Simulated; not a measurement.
# Thermodynamics of metal silicides: hull, first phase, silicon consumed, nucleation and stability against SiO2, step by step

A worked calculation. Computed by a small Python program that keeps every step. Command: `OMP_NUM_THREADS=1 python calculate.py 3027687 3027688 out.jsonl silphase walk`. One thread of a shared host (Intel(R) Xeon(R) Processor @ 2.30GHz), about 0.01 s of CPU time with the checks. Intermediate numbers are printed to about 7 digits and carried at full precision; extremes and crossings named in words are read from the listed rows.

Entropies of formation of the solids are neglected, so heats stand for free energies. Si fractions: M2Si 0.3333, MSi 0.5000, MSi2 0.6667.

Inputs (values chosen for the exercise, of the order of those of nickel silicides for heats and volumes only):

| quantity | value | unit |
|---|---|---|
| heat of formation of M2Si | -47.7 | kJ/mol atoms |
| heat of formation of MSi | -42.8 | kJ/mol atoms |
| heat of formation of MSi2 | -31.2 | kJ/mol atoms |
| molar volume of M | 6.59 | cm^3/mol |
| molar volume of Si | 12.06 | cm^3/mol |
| Si fraction x_e at the lowest liquidus | 0.34 | - |
| metal thickness t | 11 | nm |
| silicon available t_Si | 34 | nm |
| change of interface energy gamma | 0.22 | J/m^2 |
| temperature T | 1025 | K |
| dG of SiO2 at 900 K per mole of O2 | -750 | kJ/mol |
| dG of the oxide of M at 900 K per mole of O2 | -312 | kJ/mol |

Phases: M2Si, MSi, MSi2.

volumes of the three phases per mole of M (cm^3/mol): 10  14.9  23.9

resistivities of the three phases (microohm cm): 50  33  30

Constants: e = 1.602176634e-19 C; k_B = 8.617333262e-05 eV/K.

## Which phases are stable

A phase is stable if it lies below every straight line between a phase on its left and one on its right (M and Si at zero). Distance = its heat less the lowest such line, negative for a stable phase.

distance to the lowest tie line (kJ/mol atoms): M2Si -19.16667, MSi -3.35000, MSi2 -2.66667

All three are stable.

## First phase

Effective heat of formation: at the interface the mixture has the Si fraction x_e; the limiting element scales the heat, H_eff = H x_e/x if x_e < x, H (1 - x_e)/(1 - x) otherwise. The rule names the most negative as the first phase; its restriction to congruently melting phases is left out here.

H_eff (kJ/mol atoms): M2Si -47.223, MSi -29.104, MSi2 -15.912

most negative H_eff = -47.223 kJ/mol atoms

The rule picks M2Si, ahead of MSi by 18.1 kJ/mol. The rule is empirical and ignores nucleation barriers.

## Thickness, silicon consumed, volume change, sheet resistance

Per phase M_a Si_b, for ample silicon (not limited to t_Si): silicide thickness = t V/V_M; silicon consumed = t (b/a) V_Si/V_M; net volume change = V/(V_M + (b/a) V_Si) - 1; the top surface lies (silicide thickness - silicon consumed) above the old interface; sheet resistance = resistivity/thickness.

Films:

| phase | thickness (nm) | Si consumed (nm) | volume change (%) | top above old interface (nm) | sheet resistance (ohm) |
|---|---|---|---|---|---|
| M2Si | 16.69196 | 10.06525 | -20.76070 | 6.626707 | 29.95455 |
| MSi | 24.87102 | 20.13050 | -20.10724 | 4.740516 | 13.26846 |
| MSi2 | 39.89378 | 40.26100 | -22.17519 | -0.367223 | 7.51997 |

silicon consumed by MSi = 20.13050 nm

sheet resistance of MSi = 13.26846 ohm

For a given sheet resistance the silicon consumed goes as resistivity x (b/a)/V: M2Si 2.50, MSi 2.21, MSi2 2.51. It is least for MSi, which matters on shallow junctions and thin silicon. All three reactions shrink the total volume.

## End state on a thin silicon layer

Overall Si fraction x0 = (t_Si/V_Si)/(t_Si/V_Si + t/V_M). In equilibrium the two stable phases that bracket x0 share the atoms by the lever rule.

overall Si fraction x0 = 0.6281117

End state: MSi + MSi2

share of atoms in the Si-richer phase = 0.7686701

## Nucleation of MSi2 from MSi and Si

Where free silicon remains, MSi + Si -> MSi2 gains dH = 3 H(MSi2) - 2 H(MSi) per mole of M; per volume dG = |dH|/V(MSi2); r* = 2 gamma/dG, W* = 16 pi gamma^3/(3 dG^2). For comparison the same with MSi forming from the elements, 2 |H(MSi)|/V(MSi).

dH of the reaction = -8 kJ/mol M

driving force = 0.3347280 kJ/cm^3

critical radius = 1.3145 nm

barrier W* = 9.938528 eV

W*/(k_B T) = 112.5189

barrier for MSi from the elements = 0.03373893 eV

The barrier is 290 times that of MSi from the elements, since little energy is left to gain: homogeneous nucleation is out of reach, and only sites that cut the interface energy (grain boundaries, triple junctions) can start it.

## Metal on SiO2

Per mole of O2: M + SiO2 -> oxide of M + (1/b) M_a Si_b has dG = G(oxide of M) - G(SiO2) + ((a + b)/b) H for each silicide; without silicide the last term is absent.

dG without silicide = 438 kJ/mol O2

dG with silicide (kJ/mol O2): M2Si 294.9, MSi 352.4, MSi2 391.2

lowest dG = 294.9 kJ/mol O2

The metal is stable on SiO2 (a tie line joins them), which helps in self-aligned silicide steps; adhesion to the oxide is then often poor.

## First phase against the interface composition

The formulas are those given above.

H_eff (kJ/mol atoms):

| x_e | M2Si | MSi | MSi2 | first phase |
|---|---|---|---|---|
| 0.10 | -14.3100 | -8.560 | -4.680 | M2Si |
| 0.20 | -28.6200 | -17.120 | -9.360 | M2Si |
| 0.30 | -42.9300 | -25.680 | -14.040 | M2Si |
| 0.36 | -45.7920 | -30.816 | -16.848 | M2Si |
| 0.42 | -41.4990 | -35.952 | -19.656 | M2Si |
| 0.48 | -37.2060 | -41.088 | -22.464 | MSi |
| 0.54 | -32.9130 | -39.376 | -25.272 | MSi |
| 0.60 | -28.6200 | -34.240 | -28.080 | MSi |
| 0.66 | -24.3270 | -29.104 | -30.888 | MSi2 |
| 0.75 | -17.8875 | -21.400 | -23.400 | MSi2 |

Each phase is a triangle with its apex at its own composition. In order of x_e the first phase is M2Si, then MSi, then MSi2. On either side of all three the ranking is that of H/x (Si-poor) or H/(1 - x) (Si-rich).

Checks made by the program: conservation of silicon atoms (relative difference below 1e-10).
